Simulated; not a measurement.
Dopants and charged point defects at anneal temperature: Fermi-level effect, clustering and pairing. Changing the total dopant density N. Computed by a small Python program. Command: `OMP_NUM_THREADS=1 python calculate.py 3005406 3005407 out.jsonl pairing sweep`. One thread of a shared host (Intel(R) Xeon(R) Processor @ 2.30GHz), about 0.04 s of CPU time with the checks.

Boltzmann statistics and full ionisation of active dopants. Energies are counted from the valence band; the defect (a vacancy or self-interstitial) has five charge states, with all degeneracy factors one.

Inputs (values chosen for the exercise, with bands modelled on 4H-SiC): gap at 0 K E_g0 = 3.22 eV; Varshni alpha = 0.000335 eV/K; Varshni beta = 700 K; electron mass m_e = 0.388 m_0; valleys M_c = 3; hole mass m_h = 2.05 m_0; anneal temperature T = 1430 K; formation enthalpy of the neutral defect H_f = 4.83 eV; formation entropy S_f = 4.5 k_B; site density N_s = 3.8e+22 cm^-3; intrinsic dopant diffusivity D_i = 2.4e-14 cm^2/s; anneal time t = 2 s; dopant atoms per cluster k = 4; cluster binding energy E_b = 2.53 eV.

Dopant: acceptor. Second part: clustering of the dopant.

defect levels as fractions of E_g(T): (2+/+), (+/0), (0/-), (-/2-): [0.081, 0.061, 0.56, 0.95]

Constants: m_0 = 9.1093837015e-31 kg; k_B = 1.380649e-23 J/K; h = 6.62607015e-34 J s; k_B = 8.617333262e-05 eV/K.

Method:
- E_g = E_g0 - alpha T^2/(T + beta).
- N_c = 2 M_c (2 pi m_e k_B T/h^2)^(3/2) and N_v = 2 (2 pi m_h k_B T/h^2)^(3/2), masses in units of m_0.
- n_i = sqrt(N_c N_v) exp(-E_g/2 k_B T); E_i = E_g/2 + (k_B T/2) ln(N_v/N_c).
- p = A/2 + sqrt(A^2/4 + n_i^2) for an active density A.
- k ionised dopants and k carriers form one neutral cluster: C = N_s (A/N_s)^k (p/N_b)^k exp(E_b/k_B T), N_b the effective density of states of the majority band, and N = A + k C (60 bisections in ln A between ln N - 90 and ln N).
- chi = n/n_i (for acceptors n_i/p); E_F = E_i + k_B T ln chi; field enhancement h = 1 + A/sqrt(A^2 + 4 n_i^2).
- C_0 = N_s exp(S_f/k_B) exp(-H_f/k_B T). Ratios to the neutral state at E_F = E_i: r_+ = exp((E(+/0) - E_i)/k_B T), r_2+ = r_+ exp((E(2+/+) - E_i)/k_B T), r_- = exp((E_i - E(0/-))/k_B T), r_2- = r_- exp((E_i - E(-/2-))/k_B T); at other E_F state q scales as chi^(-q). The enhancement is sum r_q chi^(-q)/sum r_q. The charge on the defects is left out of neutrality.
- If every charge state of the defect carries the dopant equally well, D = D_i x enhancement x h x (active share A/N, a rough stand-in that overstates the dA/dN which immobile clusters call for), D_i being an input held fixed when T or H_f is moved; diffusion length 2 sqrt(D t).

One run for each value:
```
total dopant density N (cm^-3)  active density A (cm^-3)  enhancement over intrinsic   D/D_i  E_F (eV)  mean charge (e)
1.00e+17                                      1.0000e+17                      0.6810  1.3608    1.1021      -1.3824e-02
3.00e+17                                      3.0000e+17                      0.6752  1.3503    0.9668      -3.1918e-03
9.00e+17                                      9.0000e+17                      0.6753  1.3505    0.8314       3.3637e-03
3.00e+18                                      3.0000e+18                      0.6825  1.3650    0.6831       1.6524e-02
8.00e+18                                      8.0000e+18                      0.7024  1.4049    0.5622       4.7546e-02
2.00e+19                                      2.0000e+19                      0.7573  1.5145    0.4493       1.3102e-01
7.00e+19                                      6.9901e+19                      1.0851  2.1672    0.2951       5.2682e-01
2.00e+20                                      1.5154e+20                      1.9675  2.9816    0.1998       1.0351e+00
7.00e+20                                      2.0274e+20                      2.7400  1.5871    0.1639       1.2384e+00
2.00e+21                                      2.3748e+20                      3.3604  0.7980    0.1444       1.3410e+00
```

Over the rows, active density A (cm^-3) rises from 1.00e17 to 2.37e20 (exponent d ln y / d ln x 1.0 between the first rows and 0.15 between the last); enhancement over intrinsic goes from 0.681 through a minimum among these rows, 0.675 at 3.00e17, to 3.36; D/D_i lies between 0.798 and 2.98 without a single trend. At the low end the exponent of active density A is 1.00, close to 1: no clustering. Once clusters hold most of the dopant and A exceeds n_i, the exponent of A tends to 1/(2k) = 0.125; between the last rows it is 0.151.

Extremes, crossings and ranges named in words are read from the listed rows.
